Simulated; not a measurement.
Silicon, its oxide and volatile SiO: active and passive oxidation, oxide removal in vacuum and hydrogen: one step, computed by a small program.

Ideal gases, pure solids, standard pressure 1e5 Pa; N_Si = 49.9 atoms/nm^3, N_ox = 22.1 SiO2/nm^3, masses SiO 44.085 u and O2 31.998 u.

Task: Active or passive. At the Si/SiO2 contact p_eq(SiO) = 1e5 Pa x exp[-(dH - T dS)/(2 R T)]. Molecular flow: each O2 that sticks makes two SiO. The surface stays bare (active) while 2 s p_ox/sqrt(M_O2) < alpha p_eq/sqrt(M_SiO), so p_c = alpha p_eq sqrt(M_O2/M_SiO)/(2 s). Etch rate when active = 2 s x flux of O2/N_Si. p_ox = y p.

Inputs (values chosen for the exercise, modelled on the Si-O-H system):

| quantity | value | unit |
|---|---|---|
| dH of Si + SiO2 -> 2 SiO(g) | 690.9 | kJ/mol |
| dS of Si + SiO2 -> 2 SiO(g) | 332 | J/(mol K) |
| temperature T | 1500 | K |
| total pressure p | 1 | Pa |
| oxidant fraction y | 14 | ppm |
| sticking coefficient s | 0.0059 | - |
| evaporation coefficient alpha of SiO | 0.034 | - |

Ambient: O2 at low pressure (molecular flow).

Constants: R = 8.314462618 J/(mol K); u = 1.6605390666e-27 kg; k_B = 1.380649e-23 J/K.

Give: oxidant pressure p_ox; critical pressure p_c; p_ox/p_c; etch rate at min(p_ox, p_c); temperature above which the surface stays bare.

Result:

oxidant pressure p_ox = 1.40e-05 Pa

critical pressure p_c = 107.5 Pa

p_ox/p_c = 1.302e-07

etch rate at min(p_ox, p_c) = 0.002389 nm/min

temperature above which the surface stays bare = 954.0 K

Active: the surface is free of oxide and is etched in step with the oxidant pressure. Caution: above about 1 Pa the flow is no longer molecular.
